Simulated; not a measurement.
From one set of inputs to another, one input at a time: transient enhanced diffusion after implantation: plus-n interstitials, dissolving clusters and loss to the surface. Computed by a small Python program. Command: `OMP_NUM_THREADS=1 python calculate.py 3018784 3018785 out.jsonl ted ladder`. One thread of a shared host (Intel(R) Xeon(R) Processor @ 2.30GHz), about 0.01 s of CPU time with the checks.

The implant leaves n Q interstitials in clusters at depth R_p. While clusters last they hold the free interstitials at a supersaturation S = C_I/C_I*; interstitials drain to the surface, and the part f_I of the dopant diffusion that uses interstitials speeds up in proportion to S.

The inputs printed are set A. Set A is modelled on arsenic in silicon; the values taken over come from a set modelled on phosphorus in silicon. Inputs not listed in the table keep their values of set A, so the rows need not describe a real material.

Inputs (values chosen for the exercise, modelled on arsenic in silicon): dopant prefactor D0 = 10.9 cm^2/s; dopant activation energy E = 4.01 eV; interstitial share f_I of the diffusion = 0.4; prefactor of D_I C_I* = 1.6e+26 1/(cm s); activation energy of D_I C_I* = 4.92 eV; prefactor S0 of the supersaturation = 4.3e-05; energy E_S of the supersaturation = 1.68 eV; implant dose Q = 8.1e+13 1/cm^2; interstitials kept per ion n = 1; depth of the damage R_p = 32 nm; surface recombination length L_s = 1.6 nm; starting width of the dopant profile sigma_0 = 3.3 nm; anneal (peak) temperature T = 825 C; hold time t = 83 s.

Anneal: isothermal.

Constants: k_B = 8.617333262e-05 eV/K.

Method:
- D* = D0 exp(-E/(k_B T)); D_I C_I* = P0 exp(-E_I/(k_B T)); S = 1 + S0 exp(E_S/(k_B T)); flux to the surface J = D_I C_I* (S - 1)/(R_p + L_s); D/D* = f_I S + (1 - f_I)/S, taking vacancies as depleted to 1/S. 1 nm = 1e-7 cm.
- Temperatures in kelvin are T(C) + 273.15.
- The clusters last tau = n Q/J. If they dissolve fully at this T, the extra budget is (D/D* - 1) D* tau.
- Isothermal: T is constant for the time t. Integrate dN/dt = -J while N > 0 from N = n Q, and d(Dt)/dt = D* (D/D*) while N > 0, D* afterwards; sigma^2 = sigma_0^2 + 2 (Dt).

Each row keeps all changes above it:
```
input moved                                                                                                              from             to  budget (Dt) with the transient (cm^2)  duration tau (s)  enhancement D/D*
set A                                                                                                                       -              -                              1.116e-13             29.29               883
implant dose Q (1/cm^2)                                                                                               8.1e+13        1.4e+14                              1.926e-13             50.62               883
dopant prefactor D0 (cm^2/s) and dopant activation energy E (eV) and interstitial share f_I of the diffusion  10.9, 4.01, 0.4   4.1, 3.69, 1                              5.325e-12             50.62              2207
anneal (peak) temperature T (C)                                                                                           825            900                              2.366e-12              5.67               710
starting width of the dopant profile sigma_0 (nm)                                                                         3.3            6.7                              2.366e-12              5.67               710
hold time t (s)                                                                                                            83             57                              2.351e-12              5.67               710
prefactor of D_I C_I* (1/(cm s)) and activation energy of D_I C_I* (eV)                                         1.6e+26, 4.92  1.7e+26, 4.95                              2.968e-12              7.18               710
prefactor S0 of the supersaturation and energy E_S of the supersaturation (eV)                                  4.3e-05, 1.68   4.5e-05, 1.5                              2.968e-12             40.72               126
```

Which inputs carry the difference?

Budget (Dt) with the transient goes from 1.12e-13 to 2.97e-12, a factor 26.6 in all. The largest single move comes from dopant prefactor D0 with dopant activation energy E with interstitial share f_I of the diffusion (a factor 27.7), and anneal (peak) temperature T works against it (a factor 0.444). Duration tau goes from 29.3 to 40.7, a factor 1.39 in all. The largest single move comes from anneal (peak) temperature T (a factor 0.112), but it runs against the net change; the largest move in the direction of the net change is prefactor S0 of the supersaturation with energy E_S of the supersaturation (a factor 5.67). Enhancement D/D* goes from 883 to 126, a factor 0.143 in all. The largest single move comes from prefactor S0 of the supersaturation with energy E_S of the supersaturation (a factor 0.178), and dopant prefactor D0 with dopant activation energy E with interstitial share f_I of the diffusion works against it (a factor 2.50). The single moves hold for this order of the switches; the total does not depend on the order.

Caution (rows set A, implant dose Q): at doses this high heavy ions amorphise the silicon, boron forms immobile clusters with interstitials, and loops may form; each changes the number of interstitials released. Caution (all rows): a constant S is a simplification: real clusters ripen, so S falls during the anneal; extrinsic diffusion, dopant clustering and the effect of the surface on the dopant profile are ignored.

Extremes, crossings and ranges named in words are read from the listed rows.
